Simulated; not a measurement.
Changing the temperature T: band-to-band tunnelling and avalanche in a reverse-biased abrupt junction. Computed by a small Python program. Command: `OMP_NUM_THREADS=1 python calculate.py 3004965 3004966 out.jsonl zener sweep`. One thread of a shared host (Intel(R) Xeon(R) Processor @ 2.30GHz), about 0.03 s of CPU time with the checks.

Direct Kane tunnelling in the local field (for indirect gaps the mass is an effective fit) and one ionisation coefficient for both carriers. N is the doping of the light side, or N_A N_D/(N_A + N_D) for the symmetric junction; the built-in voltage is taken as E_g/e.

Inputs (values chosen for the exercise, modelled on GaAs):

| quantity | value | unit |
|---|---|---|
| band gap at 300 K, E_g | 1.43 | eV |
| gap narrowing with temperature, -dE_g/dT | 0.49 | meV/K |
| reduced tunnelling mass m_r | 0.058 | m_0 |
| permittivity eps | 12.9 | - |
| ionisation prefactor a | 3e+06 | 1/cm |
| ionisation field at 300 K, b | 2e+06 | V/cm |
| relative rise of b with temperature | 4.8 | 1e-4/K |
| effective doping N | 5.1e+17 | 1/cm^3 |
| reverse bias V_R | 2.1 | V |
| current density that defines tunnel breakdown, J_0 | 10 | A/cm^2 |

Junction: one-sided.

Constants: eps_0 = 8.8541878128e-12 F/m; e = 1.602176634e-19 C; m_0 = 9.1093837015e-31 kg; hbar = 1.054571817e-34 J s.

Method:
- E_g(T) = E_g - (T - 300 K)(-dE_g/dT); b(T) = b [1 + (rise)(T - 300 K)]; w = sqrt(2 eps eps_0 (V_R + E_g/e)/(e N)); F_m = 2 (V_R + E_g/e)/w; the field falls linearly from F_m to 0 across w.
- Kane: G(F) = A F^2 exp(-B/F), A = e^2 sqrt(m_r)/(18 pi hbar^2 sqrt(E_g)), B = pi sqrt(m_r) E_g^(3/2)/(2 e hbar), SI units; J = e int G dx x V_R/(V_R + E_g/e), the last factor making J vanish at zero bias; int G dx = (w/F_m) int_0^F_m G dF by 64 Gauss-Legendre points.
- Avalanche: I = (w/F_m) int_0^F_m a exp(-b/F) dF by 64 Gauss-Legendre points, M = 1/(1 - I), breakdown at I = 1.
- V_Z solves J = J_0 and V_A solves I = 1; the lower one is the breakdown voltage; temperature coefficients by a central difference of +/- 10 K.

One run for each value:

| temperature T (K) | tunnel current density (A/cm^2) | tunnel breakdown V_Z (V) | avalanche breakdown V_A (V) |
|---|---|---|---|
| 150 | 1.2376e-09 | 16.159 | 3.4063 |
| 200 | 2.6547e-09 | 15.451 | 3.6199 |
| 250 | 5.6831e-09 | 14.762 | 3.8361 |
| 300 | 1.2141e-08 | 14.092 | 4.0548 |
| 400 | 5.5056e-08 | 12.810 | 4.4999 |
| 450 | 1.1685e-07 | 12.196 | 4.7262 |

Give the missing row, temperature T (K) = 350.

Computed row:
```
temperature T (K)  tunnel current density (A/cm^2)  tunnel breakdown V_Z (V)  avalanche breakdown V_A (V)
350                                     2.5882e-08                    13.442                       4.2761
```

Interpolating between the two neighbouring rows (linearly) misses most in tunnel current density (A/cm^2), by 30 %. Over the rows, tunnel current density (A/cm^2) rises from 1.24e-9 to 1.17e-7 (exponent d ln y / d ln x 2.7 between the first rows and 6.4 between the last); tunnel breakdown V_Z (V) falls from 16.2 to 12.2 (exponent d ln y / d ln x -0.16 between the first rows and -0.42 between the last); avalanche breakdown V_A (V) rises from 3.41 to 4.73 (exponent d ln y / d ln x 0.21 between the first rows and 0.42 between the last). J changes by a factor 94.4 over 300 K, only through E_g; a current activated by half the gap at 300 K would change by about 1e16.

Caution (all rows): V_A is below about 5 E_g/e, where the local law understates it, since it ignores the distance a carrier needs to reach the ionisation energy.
